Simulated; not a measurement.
# Repeaters on a long line

k repeaters of size h (resistance R0/h, input and output capacitance h C0 each) cut the line into k parts: t = k [0.69 (R0/h)(c Lr/k + 2 h C0) + 0.38 r c (Lr/k)^2 + 0.69 r (Lr/k) h C0]. The best size is h = sqrt(R0 c/(r C0)) for any k. Switched capacitance c Lr + 2 k h C0.

Values chosen for this exercise:
```
symbol,value,unit,meaning
R0,8000,ohm,resistance of a unit repeater
C0,0.27,fF,input capacitance of a unit repeater
Lr,2700,um,length of the long line
```

r = 200.782 ohm/um
c = 0.163611 fF/um

The same in every row: best h = 4.9137.

Repeaters on a long line:
```
k    t at best h (ps)  t at h/2 (ps)  capacitance at best h (fF)  capacitance at h/2 (fF)
1               91997          92245                      444.40                   443.08
26             4570.1         4818.2                      510.74                   476.24
52             2897.5         3145.7                      579.72                   510.74
87             2297.8         2546.0                      672.59                   557.17
131            2077.7         2325.8                      789.34                   615.54
175            2034.2         2282.3                      906.09                   673.92
245            2094.2         2342.4                      1091.8                   766.79
349            2293.6         2541.7                      1367.8                   904.76
524            2728.1         2976.3                      1832.1                   1136.9
```

What does the comparison show?

The delay goes from 92000 through a minimum of 2030 (at k = 175 among the rows listed) to 2730 ps; the continuous optimum is k = Lr sqrt(0.38 r c/(1.38 R0 C0)) = 175. At the best row, halving their size costs 12.2 % in delay and saves 25.6 % of the switched capacitance.

Computed by a small program: `OMP_NUM_THREADS=1 python calculate.py 2100005 2100006 out.jsonl`, one thread of a shared Intel Xeon 2.30GHz, about 0.01 s for the whole run.
